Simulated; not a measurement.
Inside a calculation. Model: interstitial-substitutional diffusion of a fast metal impurity in a wafer (kick-out and dissociative mechanisms). Computed by a small Python program that keeps every step. Command: `OMP_NUM_THREADS=1 python calculate.py 3029481 3029482 out.jsonl kickout walk`. One thread of a shared host (Intel(R) Xeon(R) Processor @ 2.30GHz), about 0.3 s of CPU time with the checks. Intermediate numbers are printed to about 6 digits and carried at full precision; extremes and crossings named in words are read from the listed rows.

The metal moves as an interstitial A_i and dissolves on lattice sites either by kicking out a self-interstitial (A_i = A_s + I) or by filling a vacancy (A_i + V = A_s). With A_i at its solubility, local equilibrium and c = C_s/C_s*, self-interstitials and vacancies obey C_I/C_I* = 1/c and C_V/C_V* = c.

Inputs (values chosen for the exercise, loosely like those of gold in silicon):
```
quantity                            value      unit
prefactor of D_i C_i*             2.4e+21  1/(cm s)
energy of D_i C_i*                   2.95        eV
prefactor of D_I C_I*             1.6e+26  1/(cm s)
energy of D_I C_I*                   4.92        eV
prefactor of D_V C_V*             4.1e+22  1/(cm s)
energy of D_V C_V*                    4.1        eV
prefactor of the solubility C_s*  7.5e+22    1/cm^3
energy of C_s*                       1.77        eV
temperature T                        1150         C
wafer thickness d                     725        um
time t                                240         s
```

Constants: k_B = 8.617333262e-05 eV/K.

## Effective diffusivities

Each transport product and the solubility is prefactor x exp(-energy/(k_B T)). D_A = D_i C_i*/C_s*, D_K = D_I C_I*/C_s*, D_F = D_V C_V*/C_s*. Temperatures in kelvin are T(C) + 273.15.

solubility C_s* = 4.04565e+16 1/cm^3

D_A = 2.12048e-06 cm^2/s

D_K = 1.49284e-08 cm^2/s

D_F = 3.06571e-09 cm^2/s

D_A is 120 times D_K + D_F: in a crystal free of sinks, and as long as D_K/c stays well below D_A, the removal of self-interstitials or the supply of vacancies limits its uptake.

## Diffusivity against concentration

In defect-free silicon dc/dt = d/dx [(D_K/c^2 + D_F) dc/dx], c = 1 at both faces. D_K = D_I C_I*/C_s* and D_F = D_V C_V*/C_s*. The two terms are equal at c* = sqrt(D_K/D_F). Take c = 1, 0.5, 0.2, 0.1, 0.03 and 0.01.

c* = 2.20669

Effective diffusivity (cm^2/s):
```
c     kick-out term        total
1.00    1.49284e-08  1.79942e-08
0.50    5.97138e-08  6.27795e-08
0.20    3.73211e-07  3.76277e-07
0.10    1.49284e-06  1.49591e-06
0.03    1.65872e-05  1.65902e-05
0.01    1.49284e-04  1.49287e-04
```

c* exceeds 1, so kick-out leads at every c reached in in-diffusion. As c falls towards D_K/D_A = 0.0070 the supply of A_i no longer keeps up, and the kick-out term levels off as D_K/(c + D_K/D_A)^2.

## Closed forms

Pure kick-out: the centre rises as c_m = (2/d) sqrt(pi D_K t) while c_m is small. Pure dissociative or sink-rich cases give erfc profiles with depth 2 sqrt(D_F t) or 2 sqrt(D_A t). The short time that the interstitial metal needs to fill the wafer is neglected.

centre value c_m, closed form = 0.0925507

depth 2 sqrt(D_F t) = 17.1554 um

depth 2 sqrt(D_A t) = 451.183 um

Caution: the depth 2 sqrt(D_A t) exceeds half the wafer, so in a sink-rich wafer the profiles from the two faces overlap and a single erfc no longer holds. Caution: D_K/(D_A c) at the centre exceeds 0.05: the metal interstitials fall below their solubility there, and the model gives c too high by about D_K/D_A.

## Profile at time t

Numerical solution on half the wafer: 70 cells graded towards the face (edges at (d/2)(j/70)^2.5), flux = -gradient of the potential u = -D_K/c + D_F c, start c = 1e-4, stiff integration with tolerance 1e-6; results hold three digits (further zeros are padding). Metal per area = 2 C_s* x integral of c over the half wafer.

Profile:
```
depth (um)       c  erfc with D_F alone
0.72         0.959                0.953
1.8          0.903                0.882
3.6          0.822                0.767
11           0.595                0.365
36           0.315                0.003
72             0.2               < 1e-7
140          0.132               < 1e-7
250         0.0993               < 1e-7
340         0.0921               < 1e-7
```

centre value c, numerical = 0.0919

metal dissolved per area = 4.99e+14 1/cm^2

c drops to 0.595 within 3 % of the half thickness and is 0.0919 at the centre: a U-shaped profile, since D_K/c^2 is small at the faces and large inside. The closed form gives 0.0926 at the centre.

Checks made by the program: numerical centre value without vacancies against the square-root law, at c_m = 0.03 (relative difference 3e-03).
